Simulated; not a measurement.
Inside a calculation. Model: gas equilibrium in the Si-H-Cl system over solid silicon: deposition, etching and selectivity. Computed by a small Python program that keeps every step. Command: `OMP_NUM_THREADS=1 python calculate.py 3001288 3001289 out.jsonl sicl walk`. One thread of a shared host (Intel(R) Xeon(R) Processor @ 2.30GHz), about 0.2 s of CPU time with the checks. Intermediate numbers are printed to about 5 digits and carried at full precision; extremes and crossings named in words are read from the listed rows.

Ideal gas over pure silicon; species H2, HCl, SiCl4, SiHCl3, SiH2Cl2, SiCl2; Cl2 and SiH4 are negligible. Pressures in bar.

Inputs (values chosen for the exercise, modelled on the Si-H-Cl system):
```
quantity,value,unit
temperature T,1340,K
pressure p,0.3,bar
source per H2 in the feed y_s,0.0059,-
HCl per H2 in the feed y_h,0,-
start: log10 p(HCl)/bar,-1.5,-
largest number of steps,60,-
```

Silicon source: SiHCl3.

dH of formation from Si, H2, Cl2 (kJ/mol): HCl -94.59, SiCl4 -663.8, SiHCl3 -500.4, SiH2Cl2 -324.5, SiCl2 -170.3

dS of formation (J/(mol K)): HCl 6.05, SiCl4 -127, SiHCl3 -99.9, SiH2Cl2 -92.3, SiCl2 35.8

Constants: R = 8.314462618 J/(mol K).

## Equilibrium constants

K_i = exp[-(dH_i - T dS_i)/(R T)]. Eliminating Cl2 with HCl, a species SiH_a Cl_c has p = K_i K_HCl^(-c) p(HCl)^c p(H2)^((a - c)/2) =: Q_i p(HCl)^c p(H2)^((a - c)/2).

log10 K_i: HCl 4.003, SiCl4 19.241, SiHCl3 14.288, SiH2Cl2 7.828, SiCl2 8.508

log10 Q_i: SiCl4 3.2288, SiHCl3 2.2781, SiH2Cl2 -0.1784, SiCl2 0.5020

## Ratios in the feed

Per H2: Cl = 3 y_s + y_h, H = 2 + 1 y_s + y_h, Si = y_s. Cl/H is conserved; Si/Cl is not.

Cl/H = 0.0088240

Si/Cl in the feed = 0.33333

## Solving for the gas

Two unknowns: for a trial p(HCl), p(H2) follows from the sum of pressures = p; the residual is r = log10[(sum c p)/(2 p(H2) + sum a p)] - log10(Cl/H), the sums running over all species with c chlorine and a hydrogen atoms, HCl included. Newton steps in log10 p(HCl) with a backward difference of 1e-6; where no p(H2) fits (a dash) the trial is lowered by 0.5 and later steps stay below it, by halving; the larger root for p(H2) is taken; stop at |r| < 1e-10.

Iteration:
```
step,log10 p(HCl),p(H2) (bar),residual r
1,-1.5000,-,-
2,-2.0000,0.28797,4.6581e-01
3,-2.2859,0.29441,6.6877e-02
4,-2.3403,0.29512,1.0807e-03
5,-2.3412,0.29513,2.6178e-07
6,-2.3412,0.29513,0
```

partial pressures (bar): H2 0.29513, HCl 0.0045584, SiCl4 8.3951e-06, SiHCl3 6.0889e-05, SiH2Cl2 1.3780e-05, SiCl2 2.2366e-04

converged (1 yes, 0 no) = 1

The main silicon carrier is SiCl2, with 73 % of the gaseous silicon.

## Deposition or etching

(Si/Cl) in equilibrium = sum of silicon species/(sum c p). Yield = 1 - (Si/Cl)eq/(Si/Cl)feed: positive for deposition, negative for etching. The feed is at the boundary when y_s/(Cl per H2) equals the equilibrium ratio.

Si/Cl in equilibrium = 0.058429

equilibrium yield = 0.82471

share of chlorine as HCl = 0.86834

Up to 82 % of the silicon fed can deposit.

## Temperature

The formulas are those given above.

Shares of the gaseous silicon, Si/Cl and yield (1 - (Si/Cl)eq/(Si/Cl)feed):
```
T (K),SiCl4,SiHCl3,SiH2Cl2,SiCl2,Si/Cl,yield
900,0.22592,0.73069,0.042608,0.00079,0.28419,0.14743
1000,0.22048,0.72183,0.050353,0.00733,0.24138,0.27585
1100,0.19587,0.69607,0.060425,0.04763,0.17432,0.47705
1200,0.13262,0.57711,0.068746,0.22153,0.10387,0.68839
1300,0.04892,0.30147,0.056006,0.59361,0.06453,0.80640
1400,0.01041,0.09667,0.029393,0.86352,0.05495,0.83516
1500,0.00203,0.02790,0.013462,0.95661,0.05567,0.83300
1600,0.00045,0.00877,0.006397,0.98438,0.05879,0.82363
```

Si/Cl in equilibrium is least among these rows at 1400 K (0.0549), where the yield peaks at 0.835. On the cool side the chlorosilanes are stable and hold silicon; on the hot side SiCl2, favoured by entropy, takes it back (0.1 % of the gaseous silicon at 900 K, 98.4 % at 1600 K).

## Source concentration

No added HCl in this table; deposit per H2 = y_s x yield.

At T and p:
```
y_s,Cl/H,Si/Cl,yield,deposit per H2
0.001,0.00150,0.01021,0.96937,0.000969
0.003,0.00449,0.03062,0.90814,0.002724
0.01,0.01493,0.09167,0.72500,0.007250
0.03,0.04433,0.17704,0.46888,0.014067
0.06,0.08738,0.22083,0.33750,0.020250
0.1,0.14286,0.24330,0.27009,0.027009
0.2,0.27273,0.26216,0.21351,0.042702
0.35,0.44681,0.27026,0.18921,0.066224
```

The yield falls from 0.969 to 0.189 as the chlorine content rises, because the chlorides go as higher powers of p(HCl). The deposit per H2 still rises in the last row.

Checks made by the program: sum of pressures and Cl/H (relative difference below 1e-10).
